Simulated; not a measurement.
Changing the oxidant fraction y: silicon, its oxide and volatile SiO: active and passive oxidation, oxide removal in vacuum and hydrogen. Computed by a small Python program. Command: `OMP_NUM_THREADS=1 python calculate.py 3016814 3016815 out.jsonl sioeq sweep`. One thread of a shared host (Intel(R) Xeon(R) Processor @ 2.30GHz), about 0.01 s of CPU time with the checks.

Ideal gases, pure solids, standard pressure 1e5 Pa; N_Si = 49.9 atoms/nm^3, N_ox = 22.1 SiO2/nm^3, masses SiO 44.085 u and O2 31.998 u.

Inputs (values chosen for the exercise, modelled on the Si-O-H system): dH of Si + SiO2 -> 2 SiO(g) = 680.8 kJ/mol; dS of Si + SiO2 -> 2 SiO(g) = 336 J/(mol K); temperature T = 1190 K; total pressure p = 1000 Pa; gas diffusivity of the oxidant at 273 K and 1e5 Pa = 0.9 cm^2/s; diffusivity ratio D(SiO)/D(oxidant) = 0.76; boundary layer delta = 1.3 cm.

Ambient: H2O in hydrogen.

Constants: R = 8.314462618 J/(mol K); k_B = 1.380649e-23 J/K.

Method:
- At the Si/SiO2 contact p_eq(SiO) = 1e5 Pa x exp[-(dH - T dS)/(2 R T)].
- Wagner's model: across one boundary layer the oxidant flows in and SiO out, Si + H2O -> SiO + H2, so p_SiO(surface) = p_ox/ratio of diffusivities. Oxide forms when this reaches p_eq: p_c = [D(SiO)/D(ox)] p_eq. D = D0 (T/273)^1.75 (1e5/p); etch rate when active = D p_ox/(delta k_B T N_Si). The oxidant pressure at the surface is taken as zero.
- p_ox = y p.

One run for each value; columns: (1) oxidant fraction y (ppm); (2) temperature above which the surface stays bare (K); (3) etch rate at min(p_ox, p_c) (nm/min); (4) p_ox/p_c:
```
(1)      (2)        (3)        (4)
0.0047   937  3.131e-03  9.067e-05
0.019    968  1.266e-02  3.666e-04
0.081   1002  5.397e-02  1.563e-03
0.34    1038  2.265e-01  6.559e-03
1.4     1077  9.328e-01  2.701e-02
5.8     1119  3.864e+00  1.119e-01
100     1213  3.453e+01  1.929e+00
420     1267  3.453e+01  8.103e+00
```

Give the missing row, oxidant fraction y (ppm) = 24.

Computed row; columns: (1) oxidant fraction y (ppm); (2) temperature above which the surface stays bare (K); (3) etch rate at min(p_ox, p_c) (nm/min); (4) p_ox/p_c:
```
(1)   (2)        (3)        (4)
24   1164  1.599e+01  4.630e-01
```

Interpolating between the two neighbouring rows (the first column on a logarithmic scale, the others too where they are positive) misses most in etch rate at min(p_ox, p_c) (nm/min), by 28 %. Over the rows, temperature above which the surface stays bare (K) rises from 937 to 1270 (exponent d ln y / d ln x 0.023 between the first rows and 0.030 between the last); etch rate at min(p_ox, p_c) (nm/min) rises from 0.00313 to 34.5, flat over part of the range; p_ox/p_c rises from 9.07e-5 to 8.10 (exponent d ln y / d ln x about 1.0 throughout). At the low end the exponent of etch rate at min(p_ox, p_c) is 1.00, close to 1: supply-limited etching. Each decade of oxidant costs about 67 K in bake temperature on average, more at the hot end.

Caution (rows 100): near the boundary oxide covers the surface in patches, and roughening and pitting are worst.
